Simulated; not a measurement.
# Photoconductance decay in a wafer: bulk and surface recombination modes, and iron detection by pair splitting, step by step

A worked calculation. Computed by a small Python program that keeps every step. Command: `OMP_NUM_THREADS=1 python calculate.py 3112708 3112709 out.jsonl pcd walk`. One thread of a shared host (Intel(R) Xeon(R) Processor @ 2.30GHz), about 0.01 s of CPU time with the checks. Intermediate numbers are printed to about 5 digits and carried at full precision; extremes and crossings named in words are read from the listed rows.

Both faces of the wafer have the same S; injection is low and all coefficients are constant. x runs from -W/2 to W/2.

Inputs (values chosen for the exercise, modelled on p-type silicon):
```
quantity,value,unit
thickness W,150,micrometre
diffusivity D,27.9,cm^2/s
bulk lifetime tau_b without iron,75,microsecond
surface recombination velocity S,7.7,cm/s
absorption coefficient alpha,19,1/cm
iron density [Fe],4.6e+10,1/cm^3
electron cross section of Fe_i,4.6e-15,cm^2
effective electron cross section of FeB,3e-16,cm^2
thermal velocity v_th,1.1e+07,cm/s
boron density N_A,3.6e+15,1/cm^3
storage temperature T,293,K
```

Constants: k_B = 8.617333262e-05 eV/K.

## Newton steps for the first mode

h = S W/(2 D). Solve f(b) = b sin b - h cos b = 0 from b = (pi/2) sqrt(h/(h + pi^2/4)), with f'(b) = (1 + h) sin b + b cos b; four steps.

h = 0.0020699

Steps:
```
step,b,residual f(b)
0,0.045477,-3.0771e-07
1,0.045480,1.1426e-11
2,0.045480,0
3,0.045480,0
4,0.045480,0
```

## Decay rates of the even modes

Even modes cos(a x) obey b tan b = S W/(2 D) with b = a W/2, odd modes sin(a x) obey -b cot b = S W/(2 D); each decays at the rate 1/tau_b + D a^2.

The first four even modes: b, surface rate and decay time:
```
n,b_n,surface rate D a^2 (1/s),decay time (microsecond)
0,0.0455,1.0260e+03,6.9641e+01
1,3.1423,4.8974e+06,2.0364e-01
2,6.2835,1.9583e+07,5.1029e-02
3,9.4250,4.4060e+07,2.2689e-02
```

## Effective lifetime

tau_eff is the decay time of the first mode. The surface time is 1/(D a^2) of that mode; shortcuts for it are W/(2 S), W^2/(pi^2 D) and their sum, whose error is sum/surface time - 1.

tau_eff = 69.641 microsecond

surface time = 974.70 microsecond

W/(2 S) = 974.03 microsecond

W^2/(pi^2 D) = 0.81711 microsecond

error of the sum = 0.014873 %

tau_eff/tau_b = 0.92855

The surfaces are slow against diffusion, so W/(2 S) is the larger part. tau_eff is within 7.1 % of tau_b.

## Weights of the modes

Light from one face makes n(x, 0) proportional to exp(-alpha (x + W/2)). Only even modes carry the thickness average: weight c_n = [sin b/b] int n cos(a x) dx / (int cos^2(a x) dx x mean n), with int exp(-alpha (x + W/2)) cos(a x) dx = [alpha cos b (1 - E) + a sin b (1 + E)]/(alpha^2 + a^2), E = exp(-alpha W), and int cos^2 = W/2 + sin(2 b)/(2 a).

weights c_0 to c_5: [1.00000, 0.00000, 0.00000, 0.00000, 0.00000, 0.00000]

## The decay curve

Mean density = sum_n c_n exp(-t/tau_n) over 60 modes; the local decay time is -1/(d ln n/dt).

Decay:
```
t / (W^2/(pi^2 D)),t (microsecond),mean density/start,local decay time (microsecond)
0.02,0.0163,0.99977,69.615
0.05,0.0409,0.99941,69.620
0.10,0.0817,0.99883,69.625
0.20,0.1634,0.99766,69.631
0.50,0.4086,0.99415,69.638
1.00,0.8171,0.98833,69.641
2.00,1.6342,0.97681,69.641
```

The local decay time stays at 69.6 microsecond against tau_eff = 69.6. Higher modes matter little here.

## Iron from pair splitting

Low-injection rates add: 1/tau = 1/tau_eff + v_th sigma [Fe], with sigma of FeB before and of Fe_i after the pairs are split; [Fe] = C (1/tau_after - 1/tau_before), C = 1/(v_th (sigma_i - sigma_FeB)); a 1 % change needs about [Fe] = 0.01 C/tau_eff. The value for FeB is an effective one that includes re-emission from its level.

lifetime with pairs = 68.913 microsecond

lifetime after splitting = 59.927 microsecond

factor C = 2.1142e+13 microsecond/cm^3

drop of the lifetime = 13.039 %

[Fe] for a 1 % change at this tau_eff = 3.0358e+09 1/cm^3

The other recombination paths cancel in the difference of rates, but they set how large the change is: 13 % is easy to see.

## Pairs form again

Association time tau_a = 5.7e5 (T/N_A) exp(0.66 eV/(k_B T)) s with T in K and N_A in 1/cm^3 (an empirical form); the unpaired share is exp(-t/tau_a).

tau_a = 174.06 min

time until 5 % have paired = 535.68 s

time until 99 % have paired = 13.359 h

Checks made by the program: Newton steps against bracketing (relative difference below 1e-10); sum of 400 weights (relative difference below 1e-10).
